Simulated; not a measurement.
Which input was changed? Model: diffusion-limited precipitation (Ham) of oxygen in silicon, with curvature and internal gettering. Computed by a small Python program. Command: `OMP_NUM_THREADS=1 python calculate.py 3017938 3017939 out.jsonl oxyprecip which`. One thread of a shared host (Intel(R) Xeon(R) Processor @ 2.30GHz), about 0.08 s of CPU time with the checks.

N equal spheres grow from a supersaturated solution; each draws the steady flux of an isolated sphere, and the matrix concentration C falls as they grow.

Inputs (values chosen for the exercise, modelled on interstitial oxygen and iron in Czochralski silicon): oxygen concentration C0 = 6.6e+17 1/cm^3; solubility prefactor = 8.9e+22 1/cm^3; solubility energy = 1.52 eV; diffusion prefactor = 0.14 cm^2/s; diffusion energy = 2.52 eV; oxygen density in the precipitate C_p = 4.6e+22 1/cm^3; interface energy gamma = 0.49 J/m^2; precipitate density N = 5.2e+08 1/cm^3; starting radius r0 = 3.7 nm; temperature T = 900 C; time t = 1.6 h.

Constants: k_B = 8.617333262e-05 eV/K; k_B = 1.380649e-23 J/K.

Method:
- C* and D are prefactor x exp(-energy/(k_B T)); S = C0/C*; capillary length l = 2 gamma/(C_p k_B T); critical radius r_c = l/ln S (strain ignored).
- Temperatures in kelvin are T(C) + 273.15.
- Final radius without curvature: r_f = (r0^3 + 3 (C0 - C*)/(4 pi N C_p))^(1/3); time constant tau = 1/(4 pi N D r_f). Early law: r^2 = r0^2 + 2 D t (C0 - C*)/C_p.
- dr/dt = D (C - C* exp(l/r))/(C_p r), C = C0 - (4 pi/3) N C_p (r^3 - r0^3), integrated adaptively (tolerance 1e-10); oxygen precipitated = C0 - C, its share of the excess = (C0 - C)/(C0 - C*).

Question. One of these inputs alone was changed, within the range given: diffusion prefactor (0.07 to 0.28); diffusion energy (2.2 to 2.9); interface energy gamma (0.245 to 0.98); starting radius r0 (1.85 to 7.4). Which one, and to what value?

Results:
```
run     critical radius r_c (nm)  oxygen precipitated (1/cm^3)  time constant tau (h)
before                 0.4080323                  2.667820e+13               1099.256
after                  0.5062932                  2.656413e+13               1099.256
```

Answer.

Each candidate set to reproduce critical radius r_c, and what it then gives:
```
candidate                       range searched  value needed  oxygen precipitated (1/cm^3)  time constant tau (h)
diffusion prefactor (cm^2/s)      0.07 to 0.28     no effect                             -                      -
diffusion energy (eV)               2.2 to 2.9     no effect                             -                      -
interface energy gamma (J/m^2)   0.245 to 0.98        0.6080                    2.6564e+13                 1099.3
starting radius r0 (nm)            1.85 to 7.4     no effect                             -                      -
```

Only interface energy gamma fits every result: it went from 0.49 to 0.608 J/m^2. No other candidate reaches the first result within its range.
